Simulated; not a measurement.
# Changing the gap L

Model: sublimation growth of silicon carbide: vapour species, transport through an inert gas, growth rate and heat balance. Computed by a small Python program. Command: `OMP_NUM_THREADS=1 python calculate.py 3120862 3120863 out.jsonl pvt sweep`. One thread of a shared host (Intel(R) Xeon(R) Processor @ 2.30GHz), about 0.01 s of CPU time with the checks.

One-dimensional transport from source to seed; both surfaces are in equilibrium with SiC and carbon. Silicon is in excess in the vapour, so the carbon flux sets the growth. Molar volume of SiC 12.47 cm^3/mol; masses 28.09, 68.18 and 52.11 g/mol for Si, Si2C and SiC2.

Inputs (values chosen for the exercise, of the order of those over SiC in contact with graphite): A(Si) = 12.79; B(Si) = 27500 K; A(Si2C) = 14.93; B(Si2C) = 34160 K; A(SiC2) = 15.07; B(SiC2) = 34120 K; seed temperature T = 2340 K; source less seed temperature = 20 K; inert gas pressure p = 3200 Pa; diffusivity at 273 K and 1e5 Pa = 0.14 cm^2/s; temperature exponent of D = 1.76; sticking coefficient alpha = 0.56; boule length = 3.5 cm.

Constants: k_B = 1.380649e-23 J/K; u = 1.6605390666e-27 kg; N_A = 6.02214076e+23 1/mol.

Method:
- log10(p_i/Pa) = A_i - B_i/T.
- D = D0 (T_m/273)^n (1e5/p) at the mean temperature T_m. Flux of species i: J_i = (p_source - p_seed)/(R_d + R_i), R_d = k_B T_m L/D, R_i = 2 sqrt(2 pi m_i k_B T_m)/alpha for the two surfaces. Growth rate = (J_Si2C + 2 J_SiC2) V_m/N_A.
- Excess silicon = (J_Si + 2 J_Si2C + J_SiC2)/(J_Si2C + 2 J_SiC2) - 1.

One run for each value:
```
gap L (cm)  growth rate (mm/h)  R_d/R_i for SiC2
0.05                   0.15333              1.77
0.11                   0.08727              3.89
0.23                   0.04688              8.14
0.48                   0.02387             16.98
1.00                   0.01181             35.37
2.20                   0.00545             77.82
4.70                   0.00257            166.24
10.00                  0.00121            353.71
```

What does the table show, and why?

Over the rows, growth rate (mm/h) falls from 0.153 to 0.00121 (exponent d ln y / d ln x -0.71 between the first rows and -1.00 between the last); R_d/R_i for SiC2 rises from 1.77 to 354 (exponent d ln y / d ln x about 1.0 throughout). At the high end the exponent of growth rate is -1.00, close to -1: diffusion through the gas.
